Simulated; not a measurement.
Inside a calculation. Model: gas equilibrium in the Si-H-Cl system over solid silicon: deposition, etching and selectivity. Computed by a small Python program that keeps every step. Command: `OMP_NUM_THREADS=1 python calculate.py 3025969 3025970 out.jsonl sicl walk`. One thread of a shared host (Intel(R) Xeon(R) Processor @ 2.30GHz), about 0.1 s of CPU time with the checks. Intermediate numbers are printed to about 5 digits and carried at full precision; extremes and crossings named in words are read from the listed rows.

Ideal gas over pure silicon; species H2, HCl, SiCl4, SiHCl3, SiH2Cl2, SiCl2; Cl2 and SiH4 are negligible. Pressures in bar.

Inputs (values chosen for the exercise, modelled on the Si-H-Cl system):
```
quantity                        value  unit
temperature T                    1390     K
pressure p                        0.3   bar
source per H2 in the feed y_s  0.0027     -
HCl per H2 in the feed y_h      0.056     -
start: log10 p(HCl)/bar          -1.5     -
largest number of steps            60     -
```

Silicon source: SiH2Cl2.

dH of formation from Si, H2, Cl2 (kJ/mol): HCl -94.4, SiCl4 -657.3, SiHCl3 -496.1, SiH2Cl2 -326.3, SiCl2 -170.2

dS of formation (J/(mol K)): HCl 6.1, SiCl4 -126, SiHCl3 -104, SiH2Cl2 -91.9, SiCl2 36.4

Constants: R = 8.314462618 J/(mol K).

## Equilibrium constants

K_i = exp[-(dH_i - T dS_i)/(R T)]. Eliminating Cl2 with HCl, a species SiH_a Cl_c has p = K_i K_HCl^(-c) p(HCl)^c p(H2)^((a - c)/2) =: Q_i p(HCl)^c p(H2)^((a - c)/2).

log10 K_i: HCl 3.866, SiCl4 18.119, SiHCl3 13.210, SiH2Cl2 7.461, SiCl2 8.297

log10 Q_i: SiCl4 2.6547, SiHCl3 1.6122, SiH2Cl2 -0.2705, SiCl2 0.5651

## Ratios in the feed

Per H2: Cl = 2 y_s + y_h, H = 2 + 2 y_s + y_h, Si = y_s. Cl/H is conserved; Si/Cl is not.

Cl/H = 0.029786

Si/Cl in the feed = 0.043974

## Solving for the gas

Two unknowns: for a trial p(HCl), p(H2) follows from the sum of pressures = p; the residual is r = log10[(sum c p)/(2 p(H2) + sum a p)] - log10(Cl/H), the sums running over all species with c chlorine and a hydrogen atoms, HCl included. Newton steps in log10 p(HCl) with a backward difference of 1e-6; where no p(H2) fits (a dash) the trial is lowered by 0.5 and later steps stay below it, by halving; the larger root for p(H2) is taken; stop at |r| < 1e-10.

Iteration:
```
step  log10 p(HCl)  p(H2) (bar)  residual r
1          -1.5000      0.23917  8.5917e-01
2          -1.7543      0.27674  2.5786e-01
3          -1.8988      0.28480  2.4013e-02
4          -1.9150      0.28547  1.9898e-04
5          -1.9151      0.28548  1.3447e-08
6          -1.9151      0.28548           0
```

partial pressures (bar): H2 0.28548, HCl 0.012159, SiCl4 1.2110e-04, SiHCl3 2.5785e-04, SiH2Cl2 7.9303e-05, SiCl2 0.0019026

converged (1 yes, 0 no) = 1

The main silicon carrier is SiCl2, with 81 % of the gaseous silicon.

## Deposition or etching

(Si/Cl) in equilibrium = sum of silicon species/(sum c p). Yield = 1 - (Si/Cl)eq/(Si/Cl)feed: positive for deposition, negative for etching. The feed is at the boundary when y_s/(Cl per H2) equals the equilibrium ratio.

Si/Cl in equilibrium = 0.13583

equilibrium yield = -2.0888

share of chlorine as HCl = 0.69957

The gas can hold 210 % more silicon than it brings: it etches.

## Temperature

The formulas are those given above.

Shares of the gaseous silicon, Si/Cl and yield (1 - (Si/Cl)eq/(Si/Cl)feed):
```
T (K)    SiCl4   SiHCl3   SiH2Cl2    SiCl2    Si/Cl    yield
900    0.42102  0.51693  0.061141  0.00091  0.28195  -5.4118
1000   0.42095  0.50554  0.065607  0.00790  0.25934  -4.8976
1100   0.39773  0.48511  0.070243  0.04692  0.22294  -4.0698
1200   0.31504  0.41663  0.070742  0.19758  0.17941  -3.0800
1300   0.15932  0.25579  0.056343  0.52855  0.14657  -2.3330
1400   0.04428  0.09767  0.031285  0.82677  0.13553  -2.0819
1500   0.00955  0.03026  0.014620  0.94557  0.13739  -2.1245
1600   0.00218  0.00975  0.006939  0.98112  0.14284  -2.2482
```

Si/Cl in equilibrium is least among these rows at 1400 K (0.1355), where the yield peaks at -2.082. On the cool side the chlorosilanes are stable and hold silicon; on the hot side SiCl2, favoured by entropy, takes it back (0.1 % of the gaseous silicon at 900 K, 98.1 % at 1600 K).

## Source concentration

No added HCl in this table; deposit per H2 = y_s x yield.

At T and p:
```
y_s       Cl/H    Si/Cl    yield  deposit per H2
0.001  0.00100  0.00749  0.98502         0.00099
0.003  0.00299  0.02146  0.95709         0.00287
0.01   0.00990  0.06196  0.87609         0.00876
0.03   0.02913  0.13405  0.73190         0.02196
0.06   0.05660  0.18700  0.62599         0.03756
0.1    0.09091  0.22048  0.55905         0.05590
0.2    0.16667  0.25272  0.49456         0.09891
0.35   0.25926  0.26838  0.46325         0.16214
```

The yield falls from 0.985 to 0.463 as the chlorine content rises, because the chlorides go as higher powers of p(HCl). The deposit per H2 still rises in the last row.

Checks made by the program: sum of pressures and Cl/H (relative difference below 1e-10).
